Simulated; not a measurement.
Inside a calculation. Model: heavy doping: band filling, gap narrowing, band tails and the effective intrinsic density. Computed by a small Python program that keeps every step. Command: `OMP_NUM_THREADS=1 python calculate.py 3025338 3025339 out.jsonl gapnarrow walk`. One thread of a shared host (Intel(R) Xeon(R) Processor @ 2.30GHz), about 0.02 s of CPU time with the checks. Intermediate numbers are printed to about 6 digits and carried at full precision; extremes and crossings named in words are read from the listed rows.

An n-type crystal above its Mott density, with all dopants ionised: n = N_D - N_A, ionised centres N_I = N_D + N_A. Valleys are taken as spherical with mass m_e.

Inputs (values chosen for the exercise, modelled on AlN):

| quantity | value | unit |
|---|---|---|
| gap E_g | 5.93 | eV |
| electron mass m_e | 0.314 | m_0 |
| valleys M_c | 1 | - |
| hole mass m_h | 2.47 | m_0 |
| dielectric constant eps | 8.84 | - |
| donor density N_D | 9.9e+19 | cm^-3 |
| compensation ratio N_A/N_D | 0.3 | - |
| temperature T | 300 | K |

Conduction band: parabolic.

Constants: a_0 = 0.529177210903 angstrom; Ry = 13.605693123 eV; k_B = 8.617333262e-05 eV/K; hbar^2/(2 m_0) = 3.80998212 eV angstrom^2; e = 1.602176634e-19 C; eps_0 = 8.8541878128e-12 F/m; e^2/(4 pi eps_0) = 14.39964548 eV angstrom.

## Scales

n = N_D (1 - ratio); Ry* = Ry m_e/eps^2, a* = a_0 eps/m_e; r_s = (3/(4 pi n))^(1/3)/a*; k_F = (3 pi^2 n/M_c)^(1/3); Mott density (0.26/a*)^3.

n = 6.93e+19 cm^-3

Ry* = 54.6696 meV

a* = 14.8979 angstrom

r_s = 1.01376

k_F = 0.127072 1/angstrom

Mott density = 5.31556e+18 cm^-3

## Band filling

n = M_c (1/(2 pi^2)) (m_e/(hbar^2/2m_0))^(3/2) int sqrt(E) f dE, f = 1/(1 + exp((E - E_F)/k_B T)); trapezoid rule in t = sqrt(E/k_B T), step 0.02 up to 12; E_F by bisection from the band edge. At T = 0, E_F = (hbar^2/2m_0) k_F^2/m_e; dn/dE_F uses f (1 - f)/k_B T in place of f.

E_F above the band edge = 193.036 meV

E_F at T = 0 = 195.928 meV

E_F/k_B T = 7.46698

dn/dE_F = 5.22317e+20 cm^-3/eV

## Screening, narrowing and potential fluctuations

Screening: q^2 = (e/(eps eps_0)) dn/dE_F. Exchange lowers the conduction band by (1/pi) k_F e^2/(4 pi eps_0 eps) (T = 0 Hartree-Fock at k_F, taken as a rigid shift). Screening raises the valence band by (q/2) e^2/(4 pi eps_0 eps) (static Coulomb hole). The narrowing is the sum; electron correlation and carrier-ion shifts are left out. Root-mean-square potential of randomly placed ions: V_rms = (e^2/(4 pi eps_0 eps)) sqrt(2 pi N_I/q).

screening length 1/q = 9.67115 angstrom

exchange term = 65.8872 meV

Coulomb-hole term = 84.2154 meV

gap narrowing = 150.103 meV

V_rms = 144.052 meV

V_rms is 0.75 of the larger of E_F and k_B T, so band tails matter. Caution: the screening length is well below a*, where static Thomas-Fermi screening overstates the Coulomb hole.

## What optics and devices see

Absorption edge of a direct gap, from the valence band at k_F (T = 0 value) to the Fermi level: E_g - narrowing + E_F + (hbar^2/2m_0) k_F^2/m_h, k_F = (3 pi^2 n)^(1/3); the shift is the edge less E_g. n p/n_i^2 = exp(narrowing/k_B T) x (n/N) exp(-E_F/k_B T), N being the limit of n exp(-E_F/k_B T) far below the edge (taken at E_F = -12 k_B T); apparent narrowing = k_B T ln(n p/n_i^2).

shift of the absorption edge = 67.8413 meV

absorption edge = 5.99784 eV

apparent narrowing = 28.2459 meV

log10(n p/n_i^2) = 0.474511

Degeneracy takes back 121.9 meV of the 150.1 meV of narrowing, and the minority density stays above its ideal value n_i^2/n.

## Filling against narrowing

The compensation ratio is held; the absorption edge is given only for E_F above 2 k_B T.

Against carrier density (energies in meV):

| n (cm^-3) | E_F | narrowing | apparent narrowing | V_rms | shift of the absorption edge |
|---|---|---|---|---|---|
| 6.90e+18 | 25.526 | 79.208 | 65.224 | 59.791 | - |
| 1.40e+19 | 57.638 | 98.786 | 70.980 | 76.627 | -32.572 |
| 2.80e+19 | 101.385 | 119.513 | 65.879 | 99.862 | -4.515 |
| 4.90e+19 | 151.785 | 137.769 | 48.203 | 125.008 | 33.785 |
| 6.90e+19 | 192.462 | 149.942 | 28.548 | 143.795 | 67.355 |
| 1.10e+20 | 264.512 | 168.159 | -13.229 | 174.303 | 130.246 |
| 1.70e+20 | 354.819 | 187.211 | -73.230 | 208.776 | 212.913 |
| 2.80e+20 | 495.916 | 211.937 | -176.701 | 256.886 | 347.163 |

Narrowing grows with exponent 0.25 between the last rows (exchange goes as n^(1/3), the Coulomb hole as n^(1/6) in a degenerate parabolic band) and E_F with 0.67 (2/3 for a parabolic band at T = 0). The apparent narrowing peaks at 71.0 meV near 1.4e19 cm^-3 and then falls, as E_F grows faster than the narrowing. In rows with E_F below 2 k_B T the T = 0 exchange term is overstated. Where V_rms is above half of E_F, band tails blur the edge by more than small net shifts. The absorption edge turns from a red to a blue shift between 2.8e19 and 4.9e19 cm^-3.

Checks made by the program: E_F at low temperature against the T = 0 value (relative difference 2e-04).
